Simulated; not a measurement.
# Changing the insulator thickness t_ox

Model: MOS capacitor with interface traps: C-V stretch-out, conductance peak and subthreshold swing. Computed by a small Python program. Command: `OMP_NUM_THREADS=1 python calculate.py 3017090 3017091 out.jsonl mostraps sweep`. One thread of a shared host (Intel(R) Xeon(R) Processor @ 2.30GHz), about 0.02 s of CPU time with the checks.

Energies at the interface are counted from the valence band. psi > 0 means bending towards depletion, so the surface potential is -psi. Boltzmann statistics, full ionisation, no quantum confinement. Traps are neutral when filled up to E_n, with a sharp (zero-temperature) occupation.

Inputs (values chosen for the exercise, modelled on beta-Ga2O3, with an insulator like Al2O3):

| quantity | value | unit |
|---|---|---|
| gap E_g | 4.76 | eV |
| electron mass m_e | 0.274 | m_0 |
| valleys M_c | 1 | - |
| hole mass m_h | 3.11 | m_0 |
| dielectric constant eps_s | 10.6 | - |
| doping N | 2e+15 | cm^-3 |
| insulator constant eps_ox | 9.17 | - |
| work-function difference phi_ms | 0.31 | V |
| fixed charge N_f | 2.9e+11 | cm^-2 |
| trap density D_0 | 2.8e+11 | cm^-2 eV^-1 |
| neutrality level E_n | 3.04 | eV |
| band bending towards depletion psi | 0.41 | V |
| temperature T | 300 | K |
| peak density D_1 | 1.2e+12 | cm^-2 eV^-1 |
| peak width w | 0.093 | eV |
| peak position E_p | 2.66 | eV |

Substrate: n-type. Trap spectrum: flat plus a Gaussian peak.

Constants: m_0 = 9.1093837015e-31 kg; k_B = 1.380649e-23 J/K; h = 6.62607015e-34 J s; k_B = 8.617333262e-05 eV/K; eps_0 = 8.8541878128e-12 F/m; e = 1.602176634e-19 C.

Method:
- N_c = 2 M_c (2 pi m_e k_B T/h^2)^(3/2) and N_v = 2 (2 pi m_h k_B T/h^2)^(3/2), masses in units of m_0.
- n_i = sqrt(N_c N_v) exp(-E_g/2 k_B T); E_F = E_g - k_B T ln(N_c/N); phi_B = (k_B T/e) ln(N/n_i); L_D = sqrt(eps_s eps_0 k_B T/(e^2 N)); C_ox = eps_ox eps_0/t_ox.
- With u = psi/k_B T and r = (n_i/N)^2: F = sqrt(exp(-u) + u - 1 + r (exp(u) - u - 1)); Q_s = +sign(u) sqrt(2) eps_s eps_0 (k_B T/e) F/L_D; C_s = (eps_s eps_0/(sqrt(2) L_D)) |1 - exp(-u) + r (exp(u) - 1)|/F; at high frequency, below strong inversion, the terms in r are dropped.
- D(E) = D_0 + D_1 exp(-(E - E_p)^2/2 w^2).
- E_F at the interface is E_s = E_F - psi; Q_it = -e int from E_n to E_s of D(E) dE; C_it = e D(E_s) (per volt); V_G = phi_ms - psi - (Q_s + Q_it + e N_f)/C_ox.
- C_LF = [1/C_ox + 1/(C_s + C_it)]^-1; C_HF = [1/C_ox + 1/C_s(HF)]^-1; high-low estimate D = [(1/C_LF - 1/C_ox)^-1 - (1/C_HF - 1/C_ox)^-1]/e; stretch-out |dV_G/d psi| = 1 + (C_s + C_it)/C_ox; swing factor at this bending (the subthreshold swing when psi lies between phi_B and 2 phi_B) S = ln(10) (k_B T/e)(1 + (C_s(HF) + C_it)/C_ox).

One run for each value:

| insulator thickness t_ox (nm) | swing factor S (mV/decade) | C_HF (microF/cm^2) | stretch-out | gate voltage V_G (V) |
|---|---|---|---|---|
| 1.5 | 60.24 | 0.019713 | 1.0119 | -0.10214 |
| 2.7 | 60.81 | 0.019656 | 1.0215 | -0.10385 |
| 5.0 | 61.90 | 0.019547 | 1.0398 | -0.10714 |
| 9.1 | 63.84 | 0.019356 | 1.0725 | -0.11299 |
| 17.0 | 67.58 | 0.018998 | 1.1354 | -0.12426 |
| 30.0 | 73.74 | 0.018437 | 1.2389 | -0.14281 |
| 55.0 | 85.59 | 0.017447 | 1.4379 | -0.17849 |
| 100.0 | 106.92 | 0.015908 | 1.7962 | -0.24272 |

Over the rows, swing factor S (mV/decade) rises from 60.2 to 107 (exponent d ln y / d ln x 0.016 between the first rows and 0.37 between the last); C_HF (microF/cm^2) falls from 0.0197 to 0.0159 (exponent d ln y / d ln x -0.0049 between the first rows and -0.15 between the last); stretch-out rises from 1.01 to 1.80 (exponent d ln y / d ln x 0.016 between the first rows and 0.37 between the last). At the low end the exponent of C_HF is 0.00, close to 0: the depletion capacitance rules the series. A thinner insulator raises C_ox, so the same traps and the same depletion layer cost less gate voltage.

Caution (all rows): traps deeper than about 24 k_B T and minority carriers reach equilibrium slowly or not at all, so the charges here are limits for very slow sweeps.
